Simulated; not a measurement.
Ellingham lines: oxide stability, oxygen pressures, gas ratios and reactions at interfaces: one step, computed by a small program. Command: `OMP_NUM_THREADS=1 python calculate.py 3003059 3003060 out.jsonl elling walk`. One thread of a shared host (Intel(R) Xeon(R) Processor @ 2.30GHz), about 0.01 s of CPU time with the checks.

dG = dH - T dS with constant dH and dS, pure solids at unit activity unless said otherwise, pressures in bar. The gas reaction is 2 H2 + O2 -> 2 H2O. Melting, changes of phase, lower oxides and carbides, which would bend or add lines, are left out.

Task: Displacement at an interface. Metal 2 + oxide 1 -> metal 1 + oxide 2 has dG_x = dG_2 - dG_1 per mole of O2 moved. With metal 1 dissolved at activity a the reaction gains n R T ln a; it is at equilibrium for log10 a* = -dG_x/(n R T ln 10). The lines cross at T_x = (dH_2 - dH_1)/(dS_2 - dS_1).

Inputs (values chosen for the exercise, modelled on TiO2 (oxide 1) and SiO2 (oxide 2)): dH of oxide 1 = -943.9 kJ/mol O2; dS of oxide 1 = -175 J/(mol K); dH of oxide 2 = -897.9 kJ/mol O2; dS of oxide 2 = -176 J/(mol K); metal atoms per O2 in oxide 1, n = 1; activity of metal 1 in an alloy = 0.011; temperature T = 850 K.

Reactions per mole of O2: Ti + O2 -> oxide 1; Si + O2 -> oxide 2.

dG of oxide 2 = -748.3 kJ/mol O2

dG of oxide 1 = -795.15 kJ/mol O2

Constants: R = 8.314462618 J/(mol K).

Give: dG_x, pure metals; dG_x at the activity a; log10 a*; crossing temperature T_x.

Result:

dG_x, pure metals = 46.85 kJ/mol O2

dG_x at the activity a = 14.98 kJ/mol O2

log10 a* = -2.879

Crossing temperature T_x: none between 300 and 2500 K

Oxide 1 is stable against metal 2, which can dissolve metal 1 only up to the activity 10^-2.9. Compounds of the two metals and mixed oxides are left out and can change the verdict.
